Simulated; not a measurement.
MOS capacitor with interface traps: C-V stretch-out, conductance peak and subthreshold swing. Changing the trap density D_0. Computed by a small Python program. Command: `OMP_NUM_THREADS=1 python calculate.py 3016128 3016129 out.jsonl mostraps sweep`. One thread of a shared host (Intel(R) Xeon(R) Processor @ 2.30GHz), about 0.01 s of CPU time with the checks.

Energies at the interface are counted from the valence band. psi > 0 means bending towards depletion, so the surface potential is -psi. Boltzmann statistics, full ionisation, no quantum confinement. Traps are neutral when filled up to E_n, with a sharp (zero-temperature) occupation.

Inputs (values chosen for the exercise, modelled on beta-Ga2O3, with an insulator like HfO2):

| quantity | value | unit |
|---|---|---|
| gap E_g | 4.74 | eV |
| electron mass m_e | 0.285 | m_0 |
| valleys M_c | 1 | - |
| hole mass m_h | 2.95 | m_0 |
| dielectric constant eps_s | 10.5 | - |
| doping N | 4.8e+15 | cm^-3 |
| insulator constant eps_ox | 20.4 | - |
| insulator thickness t_ox | 21 | nm |
| work-function difference phi_ms | -0.73 | V |
| fixed charge N_f | 5.6e+11 | cm^-2 |
| neutrality level E_n | 3.02 | eV |
| capture cross-section sigma | 2e-16 | cm^2 |
| band bending towards depletion psi | 0.57 | V |
| temperature T | 300 | K |
| peak density D_1 | 6.6e+12 | cm^-2 eV^-1 |
| peak width w | 0.13 | eV |
| peak position E_p | 1.77 | eV |

Substrate: n-type. Trap spectrum: flat plus a Gaussian peak.

Constants: m_0 = 9.1093837015e-31 kg; k_B = 1.380649e-23 J/K; h = 6.62607015e-34 J s; k_B = 8.617333262e-05 eV/K; eps_0 = 8.8541878128e-12 F/m; e = 1.602176634e-19 C.

Method:
- N_c = 2 M_c (2 pi m_e k_B T/h^2)^(3/2) and N_v = 2 (2 pi m_h k_B T/h^2)^(3/2), masses in units of m_0.
- n_i = sqrt(N_c N_v) exp(-E_g/2 k_B T); E_F = E_g - k_B T ln(N_c/N); phi_B = (k_B T/e) ln(N/n_i); L_D = sqrt(eps_s eps_0 k_B T/(e^2 N)); C_ox = eps_ox eps_0/t_ox.
- With u = psi/k_B T and r = (n_i/N)^2: F = sqrt(exp(-u) + u - 1 + r (exp(u) - u - 1)); Q_s = +sign(u) sqrt(2) eps_s eps_0 (k_B T/e) F/L_D; C_s = (eps_s eps_0/(sqrt(2) L_D)) |1 - exp(-u) + r (exp(u) - 1)|/F; at high frequency, below strong inversion, the terms in r are dropped.
- D(E) = D_0 + D_1 exp(-(E - E_p)^2/2 w^2).
- E_F at the interface is E_s = E_F - psi; Q_it = -e int from E_n to E_s of D(E) dE; C_it = e D(E_s) (per volt); V_G = phi_ms - psi - (Q_s + Q_it + e N_f)/C_ox.
- C_LF = [1/C_ox + 1/(C_s + C_it)]^-1; C_HF = [1/C_ox + 1/C_s(HF)]^-1; high-low estimate D = [(1/C_LF - 1/C_ox)^-1 - (1/C_HF - 1/C_ox)^-1]/e; stretch-out |dV_G/d psi| = 1 + (C_s + C_it)/C_ox; swing factor at this bending (the subthreshold swing when psi lies between phi_B and 2 phi_B) S = ln(10) (k_B T/e)(1 + (C_s(HF) + C_it)/C_ox).
- v = sqrt(3 k_B T/m) with the majority mass; surface density n_s = N exp(-psi/k_B T); tau = 1/(sigma v n_s); for a continuum of levels G_p/omega = C_it ln(1 + omega^2 tau^2)/(2 omega tau), which peaks at omega tau = 1.98, the frequency 1.98/(2 pi tau); potential fluctuations are left out.

One run for each value:

| trap density D_0 (cm^-2 eV^-1) | swing factor S (mV/decade) | C_LF (microF/cm^2) | stretch-out | gate voltage V_G (V) | peak of G_p/omega (microF/cm^2) |
|---|---|---|---|---|---|
| 1.00e+10 | 61.41 | 0.02640 | 1.0317 | -1.4349 | 6.4467e-04 |
| 3.00e+10 | 61.63 | 0.02940 | 1.0354 | -1.4313 | 1.9340e-03 |
| 7.00e+10 | 62.08 | 0.03533 | 1.0428 | -1.4240 | 4.5127e-03 |
| 2.00e+11 | 63.52 | 0.05405 | 1.0671 | -1.4003 | 1.2893e-02 |
| 4.00e+11 | 65.74 | 0.08124 | 1.1043 | -1.3639 | 2.5787e-02 |
| 1.00e+12 | 72.39 | 0.15283 | 1.2161 | -1.2547 | 6.4467e-02 |
| 3.00e+12 | 94.56 | 0.31869 | 1.5886 | -0.8906 | 1.9340e-01 |
| 8.00e+12 | 150.01 | 0.51880 | 2.5200 | 0.0197 | 5.1574e-01 |
| 2.00e+13 | 283.06 | 0.67924 | 4.7553 | 2.2043 | 1.2893e+00 |

Over the rows, swing factor S (mV/decade) rises from 61.4 to 283 (exponent d ln y / d ln x 0.0033 between the first rows and 0.69 between the last); C_LF (microF/cm^2) rises from 0.0264 to 0.679 (exponent d ln y / d ln x 0.098 between the first rows and 0.29 between the last); stretch-out rises from 1.03 to 4.76 (exponent d ln y / d ln x 0.0033 between the first rows and 0.69 between the last). The exponent of peak of G_p/omega stays at 1: the peak measures D directly.

Caution (all rows): traps deeper than about 24 k_B T and minority carriers reach equilibrium slowly or not at all, so the charges here are limits for very slow sweeps.

Extremes, crossings and ranges named in words are read from the listed rows.
